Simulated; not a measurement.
p-channel MOS with a buried SiGe layer: buried and surface channels: two steps of the calculation.

Gate, insulator, undoped silicon cap (tc), undoped SiGe layer (tw), n-type body with full ionisation. One permittivity for all semiconductor layers. u is the upward band bending at the top of the SiGe layer, where the buried holes p2 sit as a sheet; the surface holes p1 sit at the insulator. Each sheet is one two-dimensional band: p = D Vt ln(1 + exp(eta)), D = m m0 q/(pi hbar^2). E0 = Eg - Vt ln(Nc/Nd) is the height of the Fermi level above the valence edge in the neutral body. Cox = eps0 eox/tox.

Inputs (values chosen for the exercise); band and dielectric values close to those of silicon:
```
symbol    value        unit                                                                 meaning
T           200           K                                                             temperature
Eg         1.13          eV                                                                band gap
eps_r      11.9                                                               relative permittivity
Nc      1.52e19       cm^-3                                  conduction-band density of states at T
eox         3.9              relative permittivity of the gate insulator (close to silicon dioxide)
tox         4.7          nm                                                     insulator thickness
Nd       3.4e16       cm^-3                             donor density of the body below the channel
Vfb        0.59           V                                                       flat-band voltage
x          0.49                                              germanium fraction of the buried layer
kv         0.77          eV                                       valence-band offset per unit of x
tc          5.6          nm                                                   silicon cap thickness
tw          9.9          nm                                             thickness of the SiGe layer
m1         0.59          m0                          density-of-states mass of holes at the surface
m2         0.39          m0                             density-of-states mass of holes in the SiGe
u1           64  cm^2/(V s)                                            hole mobility at the surface
u2          320  cm^2/(V s)                                               hole mobility in the SiGe
Eq         0.02          eV                       quantisation energy, taken equal in both channels
Vg         -0.9           V                                                            gate voltage
```

Constants: q = 1.602176634e-19 C, kB = 1.380649e-23 J/K, hbar = 1.054571817e-34 J s, m0 = 9.1093837015e-31 kg, Vt = kB T/q, eps0 = 8.8541878128e-14 F/cm where lengths are in cm. Results are converted to the units shown.

Question 1. New u. Depletion below the SiGe: u - Vt = q Nd W^2/(2 eps0 eps_r) + q Nd W tw/(eps0 eps_r); N_dep = Nd W; eta2 = (u + kv x - Eq - E0)/Vt; us = u + q (N_dep + p2) tc/(eps0 eps_r); eta1 = (us - Eq - E0)/Vt; Vg = Vfb - us - q (N_dep + p1 + p2)/Cox. Newton step u(new) = u - (Vg(u) - Vg)/s, s = dVg/du by central differences over 1e-6 V.

u after iteration 1 = 0.68530886 V

Find: W; N_dep; p2; us; p1; Vg(u); s; u after iteration 2.

Answer 1.

W = 151.2 nm
N_dep = 5.140e11 cm^-2
p2 = 3.753e12 cm^-2
us = 1.049 V
p1 = 3.447e12 cm^-2
Vg(u) = -2.141 V
s = -374.0
u after iteration 2 = 0.6820 V

Question 2. Hole sheets and mean mobility. Share p2/(p1 + p2); mean mobility (u1 p1 + u2 p2)/(p1 + p2); field in the cap q (N_dep + p2)/(eps0 eps_r).

converged u = 0.67044354 V

Give: p2; p1; share in the SiGe; mean mobility; field in the cap; drop across the cap.

Answer 2.

p2 = 2.194e12 cm^-2
p1 = 9.824e8 cm^-2
share in the SiGe = 99.96 %
mean mobility = 319.9 cm^2/(V s)
field in the cap = 0.4109 MV/cm
drop across the cap = 0.2301 V

The drop across the cap is 0.610 of the offset kv x = 0.377 eV, so the surface is the shallower well for holes.

Range of the model: Fixed quantisation energies and sheet charges are rough: real levels rise with the field, and thin caps let the two channels merge.

Numbers from a small program (`OMP_NUM_THREADS=1 python calculate.py 2042146 2042147 out.jsonl`; about 0.03 s on one thread of a shared Intel Xeon 2.30GHz).
